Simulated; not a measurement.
Worked calculation: photoconductance decay in a wafer: bulk and surface recombination modes, and iron detection by pair splitting. Computed by a small Python program that keeps every step. Command: `OMP_NUM_THREADS=1 python calculate.py 3113447 3113448 out.jsonl pcd walk`. One thread of a shared host (Intel(R) Xeon(R) Processor @ 2.30GHz), about 0.01 s of CPU time with the checks. Intermediate numbers are printed to about 6 digits and carried at full precision; extremes and crossings named in words are read from the listed rows.

Both faces of the wafer have the same S; injection is low and all coefficients are constant. x runs from -W/2 to W/2.

Inputs (values chosen for the exercise, modelled on p-type silicon):
```
quantity                                   value         unit
thickness W                                  200   micrometre
diffusivity D                               23.2       cm^2/s
bulk lifetime tau_b without iron            1500  microsecond
surface recombination velocity S              94         cm/s
absorption coefficient alpha                4300         1/cm
iron density [Fe]                        7.6e+11       1/cm^3
electron cross section of Fe_i           9.1e-15         cm^2
effective electron cross section of FeB  4.5e-16         cm^2
thermal velocity v_th                    1.1e+07         cm/s
boron density N_A                        3.9e+15       1/cm^3
storage temperature T                        285            K
```

Constants: k_B = 8.617333262e-05 eV/K.

## Newton steps for the first mode

h = S W/(2 D). Solve f(b) = b sin b - h cos b = 0 from b = (pi/2) sqrt(h/(h + pi^2/4)), with f'(b) = (1 + h) sin b + b cos b; four steps.

h = 0.0405172

Steps:
```
step         b  residual f(b)
0     0.199656   -1.14013e-04
1     0.199940    7.88182e-08
2     0.199940              0
3     0.199940              0
4     0.199940              0
```

## Decay rates of the even modes

Even modes cos(a x) obey b tan b = S W/(2 D) with b = a W/2, odd modes sin(a x) obey -b cot b = S W/(2 D); each decays at the rate 1/tau_b + D a^2.

The first four even modes: b, surface rate and decay time:
```
n      b_n  surface rate D a^2 (1/s)  decay time (microsecond)
0  0.19994               9.27441e+03               1.00593e+02
1  3.15444               2.30851e+06               4.33055e-01
2  6.28963               9.17778e+06               1.08951e-01
3  9.42907               2.06265e+07               4.84797e-02
```

## Effective lifetime

tau_eff is the decay time of the first mode. The surface time is 1/(D a^2) of that mode; shortcuts for it are W/(2 S), W^2/(pi^2 D) and their sum, whose error is sum/surface time - 1.

tau_eff = 100.593 microsecond

surface time = 107.824 microsecond

W/(2 S) = 106.383 microsecond

W^2/(pi^2 D) = 1.74692 microsecond

error of the sum = 0.284067 %

tau_eff/tau_b = 0.0670618

The surfaces are slow against diffusion, so W/(2 S) is the larger part. tau_eff is only 0.067 of tau_b, so it understates the bulk lifetime.

## Weights of the modes

Light from one face makes n(x, 0) proportional to exp(-alpha (x + W/2)). Only even modes carry the thickness average: weight c_n = [sin b/b] int n cos(a x) dx / (int cos^2(a x) dx x mean n), with int exp(-alpha (x + W/2)) cos(a x) dx = [alpha cos b (1 - E) + a sin b (1 + E)]/(alpha^2 + a^2), E = exp(-alpha W), and int cos^2 = W/2 + sin(2 b)/(2 a).

weights c_0 to c_5: 0.987512  0.008074  0.002005  0.000870  0.000473  0.000290

## The decay curve

Mean density = sum_n c_n exp(-t/tau_n) over 60 modes; the local decay time is -1/(d ln n/dt).

Decay:
```
t / (W^2/(pi^2 D))  t (microsecond)  mean density/start  local decay time (microsecond)
0.02                        0.03494            0.996680                          17.349
0.05                        0.08735            0.994318                          26.806
0.10                        0.17469            0.991620                          37.453
0.20                        0.34938            0.987773                          52.369
0.50                        0.87346            0.980049                          80.208
1.00                        1.74692            0.970654                          97.279
2.00                        3.49383            0.953805                         100.531
```

The local decay time goes from 17.3 to 101 microsecond against tau_eff = 101. Early on higher modes speed the decay, so a fit must start late.

## Iron from pair splitting

Low-injection rates add: 1/tau = 1/tau_eff + v_th sigma [Fe], with sigma of FeB before and of Fe_i after the pairs are split; [Fe] = C (1/tau_after - 1/tau_before), C = 1/(v_th (sigma_i - sigma_FeB)); a 1 % change needs about [Fe] = 0.01 C/tau_eff. The value for FeB is an effective one that includes re-emission from its level.

lifetime with pairs = 72.9763 microsecond

lifetime after splitting = 11.6256 microsecond

factor C = 1.05097e+13 microsecond/cm^3

drop of the lifetime = 84.0694 %

[Fe] for a 1 % change at this tau_eff = 1.04478e+09 1/cm^3

The other recombination paths cancel in the difference of rates, but they set how large the change is: 84 % is easy to see.

## Pairs form again

Association time tau_a = 5.7e5 (T/N_A) exp(0.66 eV/(k_B T)) s with T in K and N_A in 1/cm^3 (an empirical form); the unpaired share is exp(-t/tau_a).

tau_a = 325.514 min

time until 5 % have paired = 1001.80 s

time until 99 % have paired = 24.9841 h

Checks made by the program: Newton steps against bracketing (relative difference below 1e-10); sum of 400 weights (relative difference 8e-09).
